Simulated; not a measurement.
Worked calculation: interstitial-substitutional diffusion of a fast metal impurity in a wafer (kick-out and dissociative mechanisms). Computed by a small Python program that keeps every step. Command: `OMP_NUM_THREADS=1 python calculate.py 3008681 3008682 out.jsonl kickout walk`. One thread of a shared host (Intel(R) Xeon(R) Processor @ 2.30GHz), about 0.2 s of CPU time with the checks. Intermediate numbers are printed to about 6 digits and carried at full precision; extremes and crossings named in words are read from the listed rows.

The metal moves as an interstitial A_i and dissolves on lattice sites either by kicking out a self-interstitial (A_i = A_s + I) or by filling a vacancy (A_i + V = A_s). With A_i at its solubility, local equilibrium and c = C_s/C_s*, self-interstitials and vacancies obey C_I/C_I* = 1/c and C_V/C_V* = c.

Inputs (values chosen for the exercise, loosely like those of a heavy transition metal in silicon):
```
quantity                            value      unit
prefactor of D_i C_i*             5.5e+22  1/(cm s)
energy of D_i C_i*                   3.06        eV
prefactor of D_I C_I*             1.9e+26  1/(cm s)
energy of D_I C_I*                   4.97        eV
prefactor of D_V C_V*               5e+22  1/(cm s)
energy of D_V C_V*                   4.16        eV
prefactor of the solubility C_s*  2.5e+24    1/cm^3
energy of C_s*                       2.11        eV
temperature T                         975         C
wafer thickness d                     525        um
time t                               8000         s
```

Constants: k_B = 8.617333262e-05 eV/K.

## Effective diffusivities

Each transport product and the solubility is prefactor x exp(-energy/(k_B T)). D_A = D_i C_i*/C_s*, D_K = D_I C_I*/C_s*, D_F = D_V C_V*/C_s*. Temperatures in kelvin are T(C) + 273.15.

solubility C_s* = 7.55414e+15 1/cm^3

D_A = 3.21007e-06 cm^2/s

D_K = 2.15134e-10 cm^2/s

D_F = 1.05571e-10 cm^2/s

D_A is 10000 times D_K + D_F: in a crystal free of sinks, and as long as D_K/c stays well below D_A, the removal of self-interstitials or the supply of vacancies limits its uptake.

## Diffusivity against concentration

In defect-free silicon dc/dt = d/dx [(D_K/c^2 + D_F) dc/dx], c = 1 at both faces. D_K = D_I C_I*/C_s* and D_F = D_V C_V*/C_s*. The two terms are equal at c* = sqrt(D_K/D_F). Take c = 1, 0.5, 0.2, 0.1, 0.03 and 0.01.

c* = 1.42752

Effective diffusivity (cm^2/s):
```
c     kick-out term        total
1.00    2.15134e-10  3.20705e-10
0.50    8.60538e-10  9.66108e-10
0.20    5.37836e-09  5.48393e-09
0.10    2.15134e-08  2.16190e-08
0.03    2.39038e-07  2.39144e-07
0.01    2.15134e-06  2.15145e-06
```

c* exceeds 1, so kick-out leads at every c reached in in-diffusion.

## Closed forms

Pure kick-out: the centre rises as c_m = (2/d) sqrt(pi D_K t) while c_m is small. Pure dissociative or sink-rich cases give erfc profiles with depth 2 sqrt(D_F t) or 2 sqrt(D_A t). The short time that the interstitial metal needs to fill the wafer is neglected.

centre value c_m, closed form = 0.0885820

depth 2 sqrt(D_F t) = 18.3800 um

depth 2 sqrt(D_A t) = 3205.03 um

Caution: the depth 2 sqrt(D_A t) exceeds half the wafer, so in a sink-rich wafer the profiles from the two faces overlap and a single erfc no longer holds.

## Profile at time t

Numerical solution on half the wafer: 70 cells graded towards the face (edges at (d/2)(j/70)^2.5), flux = -gradient of the potential u = -D_K/c + D_F c, start c = 1e-4, stiff integration with tolerance 1e-6; results hold three digits (further zeros are padding). Metal per area = 2 C_s* x integral of c over the half wafer.

Profile:
```
depth (um)       c  erfc with D_F alone
0.53         0.963                0.967
1.3          0.913                 0.92
2.6          0.837                0.841
7.9          0.613                0.543
26           0.316               0.0454
52           0.197             6.31e-05
100          0.129               < 1e-7
180         0.0958               < 1e-7
250         0.0885               < 1e-7
```

centre value c, numerical = 0.0884

metal dissolved per area = 6.65e+13 1/cm^2

c drops to 0.613 within 3 % of the half thickness and is 0.0884 at the centre: a U-shaped profile, since D_K/c^2 is small at the faces and large inside. The closed form gives 0.0886 at the centre.

Checks made by the program: numerical centre value without vacancies against the square-root law, at c_m = 0.03 (relative difference 3e-03).
